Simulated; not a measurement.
Inside a calculation. Model: sublimation growth of silicon carbide: vapour species, transport through an inert gas, growth rate and heat balance. Computed by a small Python program that keeps every step. Command: `OMP_NUM_THREADS=1 python calculate.py 3120910 3120911 out.jsonl pvt walk`. One thread of a shared host (Intel(R) Xeon(R) Processor @ 2.30GHz), about 0.01 s of CPU time with the checks. Intermediate numbers are printed to about 6 digits and carried at full precision; extremes and crossings named in words are read from the listed rows.

One-dimensional transport from source to seed; both surfaces are in equilibrium with SiC and carbon. Silicon is in excess in the vapour, so the carbon flux sets the growth. Molar volume of SiC 12.47 cm^3/mol; masses 28.09, 68.18 and 52.11 g/mol for Si, Si2C and SiC2.

Inputs (values chosen for the exercise, of the order of those over SiC in contact with graphite):
```
quantity,value,unit
A(Si),12.82,-
B(Si),27540,K
A(Si2C),14.85,-
B(Si2C),34170,K
A(SiC2),15.14,-
B(SiC2),34060,K
seed temperature T,2290,K
source less seed temperature,25,K
gap L,2.9,cm
inert gas pressure p,2200,Pa
diffusivity at 273 K and 1e5 Pa,0.15,cm^2/s
temperature exponent of D,1.81,-
sticking coefficient alpha,1,-
thermal conductivity of the crystal,0.2,W/(cm K)
heat released per mole of SiC,578,kJ/mol
boule length,2.4,cm
```

Constants: k_B = 1.380649e-23 J/K; u = 1.6605390666e-27 kg; N_A = 6.02214076e+23 1/mol.

## Vapour at seed and source

log10(p_i/Pa) = A_i - B_i/T. Si/C = (p_Si + 2 p_Si2C + p_SiC2)/(p_Si2C + 2 p_SiC2); the carbon carried is p_Si2C + 2 p_SiC2.

pressures at the seed (Pa): Si 6.22013, Si2C 0.84840, SiC2 1.84773

pressures at the source (Pa): Si 8.38826, Si2C 1.22953, SiC2 2.67459

Si/C in the vapour at the seed = 2.14898

total at the source = 12.2924 Pa

ratio of carbon carried, source over seed = 1.44783

Si is the main species at the seed.

## Transport and growth rate

D = D0 (T_m/273)^n (1e5/p) at the mean temperature T_m. Flux of species i: J_i = (p_source - p_seed)/(R_d + R_i), R_d = k_B T_m L/D, R_i = 2 sqrt(2 pi m_i k_B T_m)/alpha for the two surfaces. Growth rate = (J_Si2C + 2 J_SiC2) V_m/N_A. Excess silicon = (J_Si + 2 J_Si2C + J_SiC2)/(J_Si2C + 2 J_SiC2) - 1.

D = 323.441 cm^2/s

R_d/R_i for SiC2 = 108.402

fluxes (1/(cm^2 s)): Si 7.55560e+15, Si2C 1.32321e+15, SiC2 2.87449e+15

growth rate = 0.00527196 mm/h

excess silicon per SiC grown = 0.849005

time for the boule at this rate = 4552.39 h

Diffusion through the gas limits the rate. These fluxes carry 0.85 silicon atoms per SiC beyond what growth needs; they must escape or react with the walls, and the source is left rich in carbon.

## Self-heating of the growth face

The heat of growth q = rate x heat/V_m must flow back through the boule and raises its face by q h/k. With the back of the boule held at T, the face sits at T + x where x = q(T + x, dT - x) h/k; other heat flows are left out.

heat of growth at the first rate = 0.00678782 W/cm^2

rise of the face x = 0.0812338 K

rate with self-heating = 0.00525771 mm/h

loss of rate = 0.270195 %

## Pressure as the throttle

The formulas are those given above.

Against the inert gas pressure:
```
p (Pa),D (cm^2/s),R_d/R_i for SiC2,rate (mm/h)
10,7.11571e+04,4.92738e-01,3.80113e-01
30,2.37190e+04,1.47821e+00,2.30399e-01
100,7.11571e+03,4.92738e+00,9.68971e-02
300,2.37190e+03,1.47821e+01,3.64925e-02
1000,7.11571e+02,4.92738e+01,1.14692e-02
3000,2.37190e+02,1.47821e+02,3.87580e-03
10000,7.11571e+01,4.92738e+02,1.16838e-03
30000,2.37190e+01,1.47821e+03,3.90002e-04
80000,8.89464e+00,3.94191e+03,1.46314e-04
```

The exponent d ln(rate)/d ln p is -0.46 between the first rows and -1.00 between the last; R_d equals R_i at p = 20 Pa. At 8e4 Pa the rate is 0.013 of that at 1000 Pa, which is why a high pressure can hold growth back during heat-up. Rows with p below a few times 12 Pa, the vapour pressure of the source, are outside the dilute model.

Checks made by the program: small-dT limit of the rate against the derivative of the pressures (relative difference 7e-06).
